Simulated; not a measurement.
Hydrogen passivation and dissociation of interface defects with a spread of activation energies: one step, computed by a small program. Command: `OMP_NUM_THREADS=1 python calculate.py 3027036 3027037 out.jsonl passivation walk`. One thread of a shared host (Intel(R) Xeon(R) Processor @ 2.30GHz), about 0.01 s of CPU time with the checks.

All defects start passivated and lose hydrogen by HP -> P + H; no hydrogen is supplied. Activation energies are normally distributed.

Problem. A five-point average. b = k_d0 exp(-E_d/k_B T); the active share of one kind of site is 1 - exp(-b t). Gauss-Hermite nodes for a unit normal variable, z = 0, +/-1.355626, +/-2.856970 with weights 0.533333, 0.222076, 0.011257; the energy is E_d + s_d z.

Inputs (values chosen for the exercise, close to those used for dangling bonds at Si/SiO2):

| quantity | value | unit |
|---|---|---|
| mean dissociation energy E_d | 2.74 | eV |
| spread s_d | 0.062 | eV |
| prefactor k_d0 | 1.2e+13 | 1/s |
| anneal temperature T | 710 | K |
| anneal time t | 7900 | s |

Ambient: vacuum.

Constants: k_B = 8.617333262e-05 eV/K.

Give: Nodes; active share, five points.

Solution.

Nodes:

| z | weight | energy (eV) | rate (1/s) | active share |
|---|---|---|---|---|
| -2.856970 | 0.011257 | 2.563 | 7.713e-06 | 5.911e-02 |
| -1.355626 | 0.222076 | 2.656 | 1.685e-06 | 1.322e-02 |
| 0.000000 | 0.533333 | 2.740 | 4.265e-07 | 3.364e-03 |
| 1.355626 | 0.222076 | 2.824 | 1.080e-07 | 8.526e-04 |
| 2.856970 | 0.011257 | 2.917 | 2.358e-08 | 1.863e-04 |

active share, five points = 0.005587
